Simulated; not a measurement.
Worked calculation: speciation in dilute and buffered hydrofluoric acid, oxide etch rate and bath loading. Computed by a small Python program that keeps every step. Command: `OMP_NUM_THREADS=1 python calculate.py 3120095 3120096 out.jsonl hfetch walk`. One thread of a shared host (Intel(R) Xeon(R) Processor @ 2.30GHz), about 0.01 s of CPU time with the checks. Intermediate numbers are printed to about 6 digits and carried at full precision; extremes and crossings named in words are read from the listed rows.

Concentrations stand for activities, NH4+ and Cl- are spectators, and water ionisation is neglected. H, F and HF2 denote the ions H+, F- and HF2-. The base temperature is 298 K.

Inputs (values chosen for the exercise, of the order of those for thermal oxide at room temperature):

| quantity | value | unit |
|---|---|---|
| HF added | 0.2 | mol/L |
| NH4F added | 0.42 | mol/L |
| HCl added | 0 | mol/L |
| K1 = [H][F]/[HF] | 0.000727 | mol/L |
| K2 = [HF2]/([HF][F]) | 3.43 | L/mol |
| K3 = [H2F2]/[HF]^2 | 2.84 | L/mol |
| rate constant of neutral HF k_a | 14 | nm L/(min mol) |
| rate constant of HF2 k_b | 53 | nm L/(min mol) |
| activation energy | 0.41 | eV |
| temperature error | 1.4 | K |
| oxide removed per wafer | 10 | nm |
| wafer diameter | 30 | cm |
| bath volume | 10 | L |
| wafers processed | 200 | - |

Constants: k_B = 8.617333262e-05 eV/K.

## One trial

Fluoride balance: [HF] + [F] + 2 [HF2] + 2 [H2F2] = HF added + NH4F added. Acid balance: [H] + [HF] + [HF2] + 2 [H2F2] = HF added + HCl added. For a trial [H], [HF] = [H][F]/K1, and the fluoride balance is a quadratic in [F]. Take pH = 3. The residual is the left side of the acid balance less the right.

[F] = 0.126035 mol/L

[HF] = 0.173363 mol/L

[HF2] = 0.0749450 mol/L

[H2F2] = 0.0853557 mol/L

residual = 0.220020 mol/L

The residual is positive: the trial holds too much acid, so the pH lies above 3.

## Bisection in pH

Ten halvings of the interval from -1 to 7; a positive residual moves the lower end up.

Steps:

| step | low | high | trial pH | residual (mol/L) |
|---|---|---|---|---|
| 1 | -1.000000 | 7.00000 | 3.00000 | 0.220020 |
| 2 | 3.000000 | 7.00000 | 5.00000 | -0.175784 |
| 3 | 3.000000 | 5.00000 | 4.00000 | -0.053165 |
| 4 | 3.000000 | 4.00000 | 3.50000 | 0.073244 |
| 5 | 3.500000 | 4.00000 | 3.75000 | 0.005127 |
| 6 | 3.750000 | 4.00000 | 3.87500 | -0.025396 |
| 7 | 3.750000 | 3.87500 | 3.81250 | -0.010466 |
| 8 | 3.750000 | 3.81250 | 3.78125 | -0.002750 |
| 9 | 3.750000 | 3.78125 | 3.76562 | 0.001168 |
| 10 | 3.765625 | 3.78125 | 3.77344 | -0.000796 |

## Equilibrium

The root is refined to 1e-13 in pH = -log10 [H].

pH = 3.77027

[F] = 0.331940 mol/L

[HF] = 0.0774923 mol/L

[HF2] = 0.0882293 mol/L

[H2F2] = 0.0170544 mol/L

The largest share of the fluorine, 54 %, is in F-. Caution: at ionic strengths above about 0.5 mol/L activities differ much from concentrations, so pH and rates are only indicative.

## Etch rate

Rate = k_a ([HF] + 2 [H2F2]) + k_b [HF2], an empirical two-term form. Time = oxide/rate; a temperature error changes the rate by exp((E_a/k_B)(1/298 - 1/(298 + error))) - 1.

etch rate = 6.23857 nm/min

share of HF2 in the rate = 74.9556 %

etch time = 96.1759 s

rate change from the temperature error = 7.75146 %

## Trading HF for NH4F at fixed fluoride

Total fluoride is held at HF + NH4F added, without HCl; x is the share added as HF.

Against x:

| x | pH | [F] (mol/L) | [HF] (mol/L) | [HF2] (mol/L) | rate (nm/min) |
|---|---|---|---|---|---|
| 0.05 | 4.88089 | 0.568923 | 0.010295 | 0.0200898 | 1.21732 |
| 0.15 | 4.29435 | 0.473371 | 0.033061 | 0.0536799 | 3.39480 |
| 0.30 | 3.82704 | 0.348711 | 0.071431 | 0.0854377 | 5.93399 |
| 0.40 | 3.58922 | 0.278218 | 0.098544 | 0.0940397 | 7.13594 |
| 0.50 | 3.37446 | 0.216796 | 0.125908 | 0.0936263 | 7.98551 |
| 0.60 | 3.16650 | 0.163120 | 0.152925 | 0.0855616 | 8.53536 |
| 0.75 | 2.82989 | 0.094347 | 0.192000 | 0.0621329 | 8.91247 |
| 0.90 | 2.35130 | 0.037269 | 0.228304 | 0.0291846 | 8.88785 |
| 1.00 | 1.73966 | 0.009859 | 0.246975 | 0.0083521 | 8.75077 |

[HF2] is largest at x = 0.4 and the rate at x = 0.75 among these rows; HF2 needs both HF and F. At its best the mixture etches 1.02 times as fast as HF alone.

## Bath loading

Loading: SiO2 + 6 HF -> 2 H + SiF6(2-) + 2 H2O. With y mol/L of oxide dissolved, 6 y of fluoride is bound and 4 y of acid is used up: the balances use fluoride - 6 y and acid - 4 y. y = wafers x area x thickness x 0.03745 mol/cm^3/volume, one face of each wafer.

oxide dissolved y = 0.529437 mmol/L

pH after loading = 3.77381

rate after loading = 6.17633 nm/min

change of the rate = -0.997543 %

Checks made by the program: charge balance [H] + [NH4] = [F] + [HF2] + [Cl] (relative difference below 1e-10).
